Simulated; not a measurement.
Composition and lattice constants: virtual-crystal alloy A(1-x)B(x) in sp3s* tight binding.

sp3s* tight binding, nearest neighbours only: anion (a) at 0, cation (c) at a/4 (1,1,1), orbitals s, px, py, pz, s* on each; k in units of 2 pi/a. With phases e_j = exp(i (pi/2) k.n_j) for n = (1,1,1), (1,-1,-1), (-1,1,-1), (-1,-1,1): g0 = (e1+e2+e3+e4)/4, g1 = (e1+e2-e3-e4)/4, g2 = (e1-e2+e3-e4)/4, g3 = (e1-e2-e3+e4)/4. The diagonal holds the levels Esa, Epa, Exa (s*) and Esc, Epc, Exc. Anion-cation block: <sa|sc> = Vss g0; <sa|xc> = Vsapc g1; <xa|sc> = -Vscpa g1; <xa|xc> = Vxx g0; <xa|yc> = <ya|xc> = Vxy g3, <xa|zc> = <za|xc> = Vxy g2, <ya|zc> = <za|yc> = Vxy g1; <s*a|xc> = Vxapc g1; <xa|s*c> = -Vpaxc g1; y and z take g2 and g3 in place of g1; s-s* and s*-s* vanish.

Virtual crystal: a(x) = (1 - x) aA + x aB (Vegard); the six levels are averaged linearly; the seven couplings follow Harrison's rule, V(x) a(x)^2 = (1 - x) V_A aA^2 + x V_B aB^2. No spin-orbit coupling and no disorder. Gaps are measured from the top of the valence band at Gamma; the Delta value is the minimum on (kx,0,0) for kx from 0.5 to 1.

Inputs chosen for the exercise (A near a published set for GaAs, B for AlAs; such sets place X and L only to about 0.5 eV; the results hold for these values, not for the real material):

| symbol | value | unit | meaning |
|---|---|---|---|
| aA | 5.651 | angstrom | lattice constant of A |
| aB | 5.665 | angstrom | of B |
| pA | (-8.312, 1.039, -2.662, 3.666, 8.602, 6.738, -6.461, 1.95, 5.08, 4.478, 5.79, 4.844, 4.793) | eV | order Esa, Epa, Esc, Epc, Exa, Exc, Vss, Vxx, Vxy, Vsapc, Vscpa, Vxapc, Vpaxc |
| pB | (-7.501, 0.984, -1.159, 3.578, 7.481, 6.741, -6.684, 1.871, 4.283, 5.096, 5.491, 4.504, 4.999) | eV | the same for B |
| x | 0.25 |  | fraction of B |

Gaps of the alloy.

One parameter was then changed.

Results before and after:

| case | gap Gamma (eV) | gap Delta (eV) | gap L (eV) | kx of the Delta minimum |
|---|---|---|---|---|
| base | 1.9378 | 2.1016 | 1.9488 | 1.000 |
| changed | 1.9372 | 2.0976 | 1.9465 | 1.000 |

Which of these changes was made? (a) x = 0.3; (b) aA = 5.764 angstrom; (c) aB = 5.778 angstrom.
Answer: (b) aA = 5.764 angstrom. Of the candidates, run in turn, only this one gives the changed row.

All candidates:

| case | gap Gamma (eV) | gap Delta (eV) | gap L (eV) | kx of the Delta minimum |
|---|---|---|---|---|
| base | 1.9378 | 2.1016 | 1.9488 | 1.000 |
| x = 0.3 | 2.0127 | 2.1155 | 1.9992 | 1.000 |
| aA = 5.764 angstrom | 1.9372 | 2.0976 | 1.9465 | 1.000 |
| aB = 5.778 angstrom | 1.9395 | 2.1056 | 1.9518 | 1.000 |

The lattice constants enter only through the weights of the couplings.

A small program: `OMP_NUM_THREADS=1 python calculate.py 1480230 1480231 out.jsonl`; about 0.05 s, one thread, shared Intel(R) Xeon(R) Processor @ 2.30GHz.
